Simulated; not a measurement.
# From one set of inputs to another, one input at a time

Model: photoconductance decay in a wafer: bulk and surface recombination modes, and iron detection by pair splitting. Computed by a small Python program. Command: `OMP_NUM_THREADS=1 python calculate.py 3112476 3112477 out.jsonl pcd ladder`. One thread of a shared host (Intel(R) Xeon(R) Processor @ 2.30GHz), about 0.04 s of CPU time with the checks.

Both faces of the wafer have the same S; injection is low and all coefficients are constant. x runs from -W/2 to W/2.

The inputs printed are set A. Inputs not listed in the table keep their values of set A, so the rows need not describe a real material.

Inputs (values chosen for the exercise, modelled on p-type silicon):
```
quantity,value,unit
thickness W,725,micrometre
diffusivity D,32.2,cm^2/s
bulk lifetime tau_b without iron,380,microsecond
surface recombination velocity S,7000,cm/s
iron density [Fe],2.5e+12,1/cm^3
electron cross section of Fe_i,6.4e-15,cm^2
effective electron cross section of FeB,6.9e-16,cm^2
thermal velocity v_th,1.1e+07,cm/s
boron density N_A,1.4e+15,1/cm^3
storage temperature T,310,K
```

Constants: k_B = 8.617333262e-05 eV/K.

Method:
- Even modes cos(a x) obey b tan b = S W/(2 D) with b = a W/2, odd modes sin(a x) obey -b cot b = S W/(2 D); each decays at the rate 1/tau_b + D a^2.
- tau_eff is the decay time of the first mode. The surface time is 1/(D a^2) of that mode; shortcuts for it are W/(2 S), W^2/(pi^2 D) and their sum, whose error is sum/surface time - 1.
- Low-injection rates add: 1/tau = 1/tau_eff + v_th sigma [Fe], with sigma of FeB before and of Fe_i after the pairs are split; [Fe] = C (1/tau_after - 1/tau_before), C = 1/(v_th (sigma_i - sigma_FeB)); a 1 % change needs about [Fe] = 0.01 C/tau_eff. The value for FeB is an effective one that includes re-emission from its level.
- Association time tau_a = 5.7e5 (T/N_A) exp(0.66 eV/(k_B T)) s with T in K and N_A in 1/cm^3 (an empirical form); the unpaired share is exp(-t/tau_a).

Each row keeps all changes above it:
```
input moved,from,to,tau_eff (microsecond),drop of the lifetime (%),tau_a (min)
set A,-,-,19.86,69.372,112.93
effective electron cross section of FeB (cm^2),6.9e-16,4.8e-16,19.86,71.923,112.93
boron density N_A (1/cm^3),1.4e+15,5.6e+15,19.86,71.923,28.23
thickness W (micrometre),725,300,4.68,41.780,28.23
iron density [Fe] (1/cm^3),2.5e+12,2.2e+12,4.68,38.874,28.23
surface recombination velocity S (cm/s),7000,4.8,338.83,90.770,28.23
diffusivity D (cm^2/s),32.2,30.1,338.83,90.770,28.23
bulk lifetime tau_b without iron (microsecond),380,59,57.91,83.221,28.23
```

tau_eff goes from 19.9 to 57.9, a factor 2.92 in all. The largest single move comes from surface recombination velocity S (a factor 72.4), and bulk lifetime tau_b without iron works against it (a factor 0.171). Drop of the lifetime goes from 69.4 to 83.2, a factor 1.20 in all. The largest single move comes from surface recombination velocity S (a factor 2.34), and thickness W works against it (a factor 0.581). tau_a goes from 113 to 28.2, a factor 0.250 in all. The largest single move comes from boron density N_A (a factor 0.250). The single moves hold for this order of the switches; the total does not depend on the order.

Extremes, crossings and ranges named in words are read from the listed rows.
